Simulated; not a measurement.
# Changing the hold time t

Model: transient enhanced diffusion after implantation: plus-n interstitials, dissolving clusters and loss to the surface. Computed by a small Python program. Command: `OMP_NUM_THREADS=1 python calculate.py 3025638 3025639 out.jsonl ted sweep`. One thread of a shared host (Intel(R) Xeon(R) Processor @ 2.30GHz), about 0.01 s of CPU time with the checks.

The implant leaves n Q interstitials in clusters at depth R_p. While clusters last they hold the free interstitials at a supersaturation S = C_I/C_I*; interstitials drain to the surface, and the part f_I of the dopant diffusion that uses interstitials speeds up in proportion to S.

Inputs (values chosen for the exercise, modelled on boron in silicon):

| quantity | value | unit |
|---|---|---|
| dopant prefactor D0 | 1.08 | cm^2/s |
| dopant activation energy E | 3.52 | eV |
| interstitial share f_I of the diffusion | 1 | - |
| prefactor of D_I C_I* | 2e+26 | 1/(cm s) |
| activation energy of D_I C_I* | 4.99 | eV |
| prefactor S0 of the supersaturation | 7.9e-05 | - |
| energy E_S of the supersaturation | 1.57 | eV |
| implant dose Q | 1.7e+13 | 1/cm^2 |
| interstitials kept per ion n | 1 | - |
| depth of the damage R_p | 92 | nm |
| surface recombination length L_s | 12 | nm |
| starting width of the dopant profile sigma_0 | 29 | nm |
| anneal (peak) temperature T | 750 | C |

Anneal: isothermal.

Constants: k_B = 8.617333262e-05 eV/K.

Method:
- D* = D0 exp(-E/(k_B T)); D_I C_I* = P0 exp(-E_I/(k_B T)); S = 1 + S0 exp(E_S/(k_B T)); flux to the surface J = D_I C_I* (S - 1)/(R_p + L_s); D/D* = f_I S + (1 - f_I)/S, taking vacancies as depleted to 1/S. 1 nm = 1e-7 cm.
- Temperatures in kelvin are T(C) + 273.15.
- Isothermal: T is constant for the time t. Integrate dN/dt = -J while N > 0 from N = n Q, and d(Dt)/dt = D* (D/D*) while N > 0, D* afterwards; sigma^2 = sigma_0^2 + 2 (Dt).

One run for each value:

| hold time t (s) | budget (Dt) with the transient (cm^2) | final width sigma (nm) | width without the transient (nm) | share of interstitials left |
|---|---|---|---|---|
| 0.1 | 2.118e-15 | 29.01 | 29.00 | 0.9999 |
| 0.4 | 8.472e-15 | 29.03 | 29.00 | 0.9995 |
| 2 | 4.236e-14 | 29.15 | 29.00 | 0.9975 |
| 7 | 1.483e-13 | 29.51 | 29.00 | 0.9911 |
| 30 | 6.354e-13 | 31.11 | 29.00 | 0.9618 |
| 100 | 2.118e-12 | 35.56 | 29.00 | 0.8726 |
| 400 | 8.472e-12 | 50.35 | 29.01 | 0.4905 |
| 2000 | 1.663e-11 | 64.56 | 29.03 | 0.0000 |
| 7000 | 1.666e-11 | 64.60 | 29.12 | 0.0000 |
| 30000 | 1.677e-11 | 64.77 | 29.51 | 0.0000 |

What does the table show, and why?

Over the rows, budget (Dt) with the transient (cm^2) rises from 2.12e-15 to 1.68e-11 (exponent d ln y / d ln x 1.0 between the first rows and 0.0047 between the last); final width sigma (nm) rises from 29.0 to 64.8 (exponent d ln y / d ln x 5.4e-4 between the first rows and 0.0019 between the last); width without the transient (nm) rises from 29.00 to 29.51. At the low end the exponent of budget (Dt) with the transient is 1.00, close to 1: the rate is constant over this span. At the high end the exponent of budget (Dt) with the transient is 0.00, close to 0: the transient is over and equilibrium diffusion adds little.

Caution (all rows): a constant S is a simplification: real clusters ripen, so S falls during the anneal; extrinsic diffusion, dopant clustering and the effect of the surface on the dopant profile are ignored.
